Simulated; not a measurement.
# From one set of inputs to another, one input at a time

Model: silicon, its oxide and volatile SiO: active and passive oxidation, oxide removal in vacuum and hydrogen. Computed by a small Python program. Command: `OMP_NUM_THREADS=1 python calculate.py 3007283 3007284 out.jsonl sioeq ladder`. One thread of a shared host (Intel(R) Xeon(R) Processor @ 2.30GHz), about 0.01 s of CPU time with the checks.

Ideal gases, pure solids, standard pressure 1e5 Pa; N_Si = 49.9 atoms/nm^3, N_ox = 22.1 SiO2/nm^3, masses SiO 44.085 u and O2 31.998 u.

The inputs printed are set A. Inputs not listed in the table keep their values of set A, so the rows need not describe a real material.

Inputs (values chosen for the exercise, modelled on the Si-O-H system):

| quantity | value | unit |
|---|---|---|
| dH of Si + SiO2 -> 2 SiO(g) | 687.1 | kJ/mol |
| dS of Si + SiO2 -> 2 SiO(g) | 338 | J/(mol K) |
| temperature T | 1270 | K |
| total pressure p | 1 | Pa |
| oxidant fraction y | 15 | ppm |
| sticking coefficient s | 0.097 | - |
| oxide thickness d | 1.6 | nm |
| evaporation coefficient alpha of SiO | 0.0033 | - |

Ambient: O2 at low pressure (molecular flow).

Constants: R = 8.314462618 J/(mol K); u = 1.6605390666e-27 kg; k_B = 1.380649e-23 J/K.

Method:
- At the Si/SiO2 contact p_eq(SiO) = 1e5 Pa x exp[-(dH - T dS)/(2 R T)]. Free evaporation: flux = alpha p_eq/sqrt(2 pi M k_B T); two SiO remove one SiO2, so the oxide thins at flux/(2 N_ox).
- Molecular flow: each O2 that sticks makes two SiO. The surface stays bare (active) while 2 s p_ox/sqrt(M_O2) < alpha p_eq/sqrt(M_SiO), so p_c = alpha p_eq sqrt(M_O2/M_SiO)/(2 s). Etch rate when active = 2 s x flux of O2/N_Si.
- p_ox = y p.

Each row keeps all changes above it:

| input moved | from | to | p_eq(SiO) (Pa) | temperature above which the surface stays bare (K) | p_ox/p_c |
|---|---|---|---|---|---|
| set A | - | - | 0.49851 | 1067.4 | 0.00208 |
| dS of Si + SiO2 -> 2 SiO(g) (J/(mol K)) | 338 | 339 | 0.52940 | 1065.7 | 0.00196 |
| oxide thickness d (nm) | 1.6 | 2.3 | 0.52940 | 1065.7 | 0.00196 |
| temperature T (K) | 1270 | 1170 | 0.03282 | 1065.7 | 0.03154 |
| sticking coefficient s | 0.097 | 0.022 | 0.03282 | 1026.4 | 0.00715 |
| dH of Si + SiO2 -> 2 SiO(g) (kJ/mol) | 687.1 | 690.1 | 0.02813 | 1030.9 | 0.00835 |
| oxidant fraction y (ppm) | 15 | 790 | 0.02813 | 1143.5 | 0.43955 |
| evaporation coefficient alpha of SiO | 0.0033 | 0.0069 | 0.02813 | 1120.7 | 0.21022 |

p_eq(SiO) goes from 0.499 to 0.0281, a factor 0.0564 in all. The largest single move comes from temperature T (a factor 0.0620). Temperature above which the surface stays bare goes from 1070 to 1120, a factor 1.05 in all. The largest single move comes from oxidant fraction y (a factor 1.11), and sticking coefficient s works against it (a factor 0.963). p_ox/p_c goes from 0.00208 to 0.210, a factor 101 in all. The largest single move comes from oxidant fraction y (a factor 52.7), and sticking coefficient s works against it (a factor 0.227). The single moves hold for this order of the switches; the total does not depend on the order.

Extremes, crossings and ranges named in words are read from the listed rows.
